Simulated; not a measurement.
Changing the temperature T: diffusion-limited precipitation (Ham) of oxygen in silicon, with curvature and internal gettering. Computed by a small Python program. Command: `OMP_NUM_THREADS=1 python calculate.py 3001949 3001950 out.jsonl oxyprecip sweep`. One thread of a shared host (Intel(R) Xeon(R) Processor @ 2.30GHz), about 0.03 s of CPU time with the checks.

N equal spheres grow from a supersaturated solution; each draws the steady flux of an isolated sphere, and the matrix concentration C falls as they grow.

Inputs (values chosen for the exercise, modelled on interstitial oxygen and iron in Czochralski silicon):
```
quantity,value,unit
oxygen concentration C0,1e+18,1/cm^3
solubility prefactor,8e+22,1/cm^3
solubility energy,1.51,eV
diffusion prefactor,0.13,cm^2/s
diffusion energy,2.51,eV
oxygen density in the precipitate C_p,4.6e+22,1/cm^3
interface energy gamma,0.56,J/m^2
precipitate density N,1.3e+10,1/cm^3
starting radius r0,1.5,nm
time t,1.6,h
```

Constants: k_B = 8.617333262e-05 eV/K; k_B = 1.380649e-23 J/K.

Method:
- C* and D are prefactor x exp(-energy/(k_B T)); S = C0/C*; capillary length l = 2 gamma/(C_p k_B T); critical radius r_c = l/ln S (strain ignored).
- Temperatures in kelvin are T(C) + 273.15.
- dr/dt = D (C - C* exp(l/r))/(C_p r), C = C0 - (4 pi/3) N C_p (r^3 - r0^3), integrated adaptively (tolerance 1e-10); oxygen precipitated = C0 - C, its share of the excess = (C0 - C)/(C0 - C*).

One run for each value:
```
temperature T (C),oxygen precipitated (1/cm^3),radius r (nm),supersaturation S,critical radius r_c (nm)
700,1.8972e+12,1.605,825.93,0.2698
750,8.9990e+12,1.910,342.60,0.2953
800,4.2830e+13,2.736,154.26,0.3261
850,2.0911e+14,4.429,74.57,0.3642
900,9.8324e+14,7.343,38.35,0.4122
950,4.1948e+15,11.883,20.83,0.4749
1000,1.5728e+16,18.452,11.86,0.5600
1100,1.3120e+17,37.416,4.35,0.8729
1150,2.5015e+17,46.396,2.78,1.2114
```

Give the missing row, temperature T (C) = 1050.

Computed row:
```
temperature T (C)  oxygen precipitated (1/cm^3)  radius r (nm)  supersaturation S  critical radius r_c (nm)
1050                                 5.0412e+16         27.202               7.05                    0.6823
```

Interpolating between the two neighbouring rows (linearly) misses most in oxygen precipitated (1/cm^3), by 46 %. Over the rows, oxygen precipitated (1/cm^3) rises from 1.90e12 to 2.50e17; radius r (nm) rises from 1.60 to 46.4; supersaturation S falls from 826 to 2.78. Diffusion speeds up with T while the supersaturation shrinks. Left out: 1200 (the particles are near or below the critical radius and dissolve).

Caution (rows 700, 750, 800): a critical radius of a few angstrom is a cluster of a few atoms, where a continuum interface energy is only a guide.
